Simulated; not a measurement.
Inside a calculation. Model: interface traps by the conductance method, a continuum of levels.

A small program, about 0.02 s, one thread, Intel Xeon 2.30GHz (shared host): `OMP_NUM_THREADS=1 python calculate.py 2030172 2030173 out.jsonl` Printed values are rounded.

MOS capacitor on an n-type substrate; psi is the band bending, negative in depletion; only majority carriers are counted. The traps exchange electrons with the conduction band; their admittance lies in parallel with Cd, and that pair in series with Cox and Rs. w = 2 pi f.

Values chosen for this exercise; band and dielectric values close to those of silicon: temperature T = 300 K; relative permittivity eps_r = 11.6; donor density Nd = 1.2e17 cm^-3; equivalent oxide thickness EOT = 11 nm; band bending psi ps = -0.11 V; capture cross-section for electrons sn = 1.1e-16 cm^2; thermal velocity vth = 2.2e7 cm/s; interface trap density Dit = 1e11 cm^-2 eV^-1; series resistance times area Rs = 0 ohm cm^2; signal frequency f = 6e5 Hz.

Constants: q = 1.602176634e-19 C, kB = 1.380649e-23 J/K, Vt = kB T/q, eps0 = 8.8541878128e-14 F/cm where lengths are in cm. Results are converted to the units shown.

## Capacitances and time constant

Cox = 3.9 eps0/EOT, LD = sqrt(eps0 eps_r Vt/(q Nd)), u = psi/Vt, Cd = (eps0 eps_r/(sqrt(2) LD)) |exp(u) - 1|/sqrt(exp(u) - u - 1); ns = Nd exp(u); tau = 1/(sn vth ns), Cit = q Dit (Dit per eV).

Cox = 313.921 nF/cm^2
Cd = 336.945 nF/cm^2
ns = 1.70319e15 cm^-3
tau = 2.42617e-7 s
Cit = 16.0218 nF/cm^2

## Parallel conductance and capacitance

With x = w tau: Gp/w = Cit ln(1 + x^2)/(2 x), Cp = Cd + Cit arctan(x)/x.

x = 0.914646
Gp/w = 5.32430 nF/cm^2
Cp = 349.923 nF/cm^2

The peak of Gp/w lies at x = 1.98 with the height 0.402 Cit; this frequency gives 0.332 Cit.

## What the bridge reads

Z = Rs + 1/(i w Cox) + 1/(Gp + i w Cp); the bridge reads 1/Z = Gm + i w Cm.

Cm = 165.482 nF/cm^2
Gm/w = 1.19054 nF/cm^2

## Extraction from the readings

Ignoring Rs: Gp/w = w Cox^2 Gm/[Gm^2 + w^2 (Cox - Cm)^2].

extracted Gp/w = 5.32430 nF/cm^2

With Rs = 0 this returns Gp/w exactly.
